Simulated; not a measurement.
Changing the anneal (peak) temperature T: transient enhanced diffusion after implantation: plus-n interstitials, dissolving clusters and loss to the surface. Computed by a small Python program. Command: `OMP_NUM_THREADS=1 python calculate.py 3015020 3015021 out.jsonl ted sweep`. One thread of a shared host (Intel(R) Xeon(R) Processor @ 2.30GHz), about 0.01 s of CPU time with the checks.

The implant leaves n Q interstitials in clusters at depth R_p. While clusters last they hold the free interstitials at a supersaturation S = C_I/C_I*; interstitials drain to the surface, and the part f_I of the dopant diffusion that uses interstitials speeds up in proportion to S.

Inputs (values chosen for the exercise, modelled on indium in silicon):
```
quantity                                        value      unit
dopant prefactor D0                             0.881    cm^2/s
dopant activation energy E                        3.6        eV
interstitial share f_I of the diffusion           0.8         -
prefactor of D_I C_I*                         1.2e+26  1/(cm s)
activation energy of D_I C_I*                    4.95        eV
prefactor S0 of the supersaturation           2.4e-05         -
energy E_S of the supersaturation                1.67        eV
implant dose Q                                9.3e+13    1/cm^2
interstitials kept per ion n                      1.5         -
depth of the damage R_p                            20        nm
surface recombination length L_s                  1.4        nm
starting width of the dopant profile sigma_0      5.2        nm
hold time t                                       4.3         s
```

Anneal: isothermal.

Constants: k_B = 8.617333262e-05 eV/K.

Method:
- D* = D0 exp(-E/(k_B T)); D_I C_I* = P0 exp(-E_I/(k_B T)); S = 1 + S0 exp(E_S/(k_B T)); flux to the surface J = D_I C_I* (S - 1)/(R_p + L_s); D/D* = f_I S + (1 - f_I)/S, taking vacancies as depleted to 1/S. 1 nm = 1e-7 cm.
- Temperatures in kelvin are T(C) + 273.15.
- Isothermal: T is constant for the time t. Integrate dN/dt = -J while N > 0 from N = n Q, and d(Dt)/dt = D* (D/D*) while N > 0, D* afterwards; sigma^2 = sigma_0^2 + 2 (Dt).

One run for each value; columns: (1) anneal (peak) temperature T (C); (2) budget (Dt) with the transient (cm^2); (3) budget without it (cm^2); (4) final width sigma (nm); (5) share of interstitials left:
```
(1)          (2)         (3)     (4)      (5)
700   7.3561e-15  8.6031e-19   5.340  0.99957
750   2.2655e-14  7.0106e-18   5.619  0.99711
800   6.2842e-14  4.6984e-17   6.294  0.98363
850   1.5924e-13  2.6582e-16   7.674  0.92058
900   3.7308e-13  1.2974e-15  10.082  0.66333
950   6.4489e-13  5.5625e-15  12.491  0.00000
1000  4.0743e-13  2.1272e-14  10.418  0.00000
1100  3.8889e-13  2.3207e-13  10.238  0.00000
```

Give the missing row, anneal (peak) temperature T (C) = 1050.

Computed row; columns: (1) anneal (peak) temperature T (C); (2) budget (Dt) with the transient (cm^2); (3) budget without it (cm^2); (4) final width sigma (nm); (5) share of interstitials left:
```
(1)          (2)         (3)    (4)      (5)
1050  3.1560e-13  7.3505e-14  9.495  0.00000
```

Interpolating between the two neighbouring rows (linearly) misses most in budget without it (cm^2), by 72 %. Over the rows, budget (Dt) with the transient (cm^2) lies between 7.36e-15 and 6.45e-13 without a single trend; budget without it (cm^2) rises from 8.60e-19 to 2.32e-13; final width sigma (nm) lies between 5.34 and 12.5 without a single trend. The ratio of the budgets falls from 8550 to 1.68. The budget passes a maximum: below it the clusters outlast the anneal, above it they are gone sooner and at a higher T, where each interstitial moves the dopant less (E is below E_I); at the highest T the equilibrium part takes over and the budget can rise again.

Caution (all rows): at doses this high heavy ions amorphise the silicon, boron forms immobile clusters with interstitials, and loops may form; each changes the number of interstitials released. Caution (all rows): a constant S is a simplification: real clusters ripen, so S falls during the anneal; extrinsic diffusion, dopant clustering and the effect of the surface on the dopant profile are ignored.

Extremes, crossings and ranges named in words are read from the listed rows.
